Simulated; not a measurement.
# A single thermoelectric leg as a cooler, constant properties: what changes with what

One leg between Th and Tc = Th - dT, with R = (l/sg + 2 rc)/A and K = ka A/l. Half of the Joule heat, contacts included, reaches each end.

Parameters, values chosen for the exercise:
- S = 277 uV/K (size of the Seebeck coefficient)
- sg = 560 S/cm (electrical conductivity)
- ka = 0.87 W/(m K) (thermal conductivity)
- l = 1.5 mm (leg length)
- A = 1.1 mm^2 (leg area)
- Th = 310 K (hot-side temperature)
- rc = 1.4e-7 ohm cm^2 (resistivity of each of the two contacts)
- dT = 59 K (temperature difference)

Each table varies one quantity; the others keep the values above.

## Cooling against current

Qc = S Tc I - I^2 R/2 - K dT, power W = S dT I + I^2 R, COP = Qc/W. Qc is largest at I_q = S Tc/R, and COP at I_c = S dT/(R (Mz - 1)), Mz = sqrt(1 + Z (Th + Tc)/2), where COP = (Tc/dT)(Mz - Th/Tc)/(Mz + 1).

Cooling against current:

| I (A) | Qc (mW) | W (mW) | COP |
|---|---|---|---|
| 0.228 | -22.42 | 4.993 | -4.491 |
| 0.69 | 4.529 | 22.88 | 0.1979 |
| 1.15 | 26.20 | 51.03 | 0.5133 |
| 1.61 | 42.70 | 89.50 | 0.4772 |
| 2.08 | 54.24 | 139.5 | 0.3890 |
| 2.54 | 60.32 | 198.8 | 0.3035 |
| 3 | 61.25 | 268.4 | 0.2282 |
| 3.46 | 57.01 | 348.4 | 0.1637 |
| 3.92 | 47.62 | 438.6 | 0.1086 |
| 4.39 | 32.69 | 541.5 | 0.06037 |
| 4.85 | 12.87 | 652.7 | 0.01972 |

What does the comparison show?

Qc goes from -22.4 through a maximum of 61.2 (at I = 3 A among the rows listed) to 12.9 mW, and the COP goes from -4.49 through a maximum of 0.513 (at I = 1.15 A among the rows listed) to 0.0197. The exact optima are I_q = 2.85 A and I_c = 1.23 A: Peltier cooling grows as I and Joule heat as I^2. A negative Qc means that the leg heats the cold side.

## Effect of the leg length with contact resistance

Same model as above.

Z = S^2/(R K); the lowest cold side is Tc,min = (sqrt(1 + 2 Z Th) - 1)/Z, so dT,max = Z Tc,min^2/2.

Effect of the leg length with contact resistance:

| l (mm) | Z Th | dT,max (K) | largest Qc/A (W/cm^2) |
|---|---|---|---|
| 0.0051 | 1.171 | 90.77 | 1023 |
| 0.011 | 1.340 | 97.55 | 610.3 |
| 0.024 | 1.437 | 101.1 | 315.5 |
| 0.052 | 1.486 | 102.9 | 154.0 |
| 0.11 | 1.510 | 103.7 | 74.65 |
| 0.24 | 1.521 | 104.1 | 34.64 |
| 0.52 | 1.526 | 104.2 | 16.08 |
| 1.1 | 1.529 | 104.3 | 7.621 |
| 2.4 | 1.530 | 104.4 | 3.497 |

Z Th rises from 1.17 to 1.53, towards S^2 sg Th/ka = 1.53; the contacts halve it at l = 2 rc sg = 0.00157 mm. The largest cooling flux falls from 1020 to 3.50 W/cm^2.

A small program, about 0.01 s, one thread, Intel Xeon 2.30GHz (shared host): `OMP_NUM_THREADS=1 python calculate.py 2800114 2800115 out.jsonl`

The run behind this needed under 0.01 s on one thread of Intel Xeon at 2.3 GHz. The machine was shared with other jobs, which can slow a run.
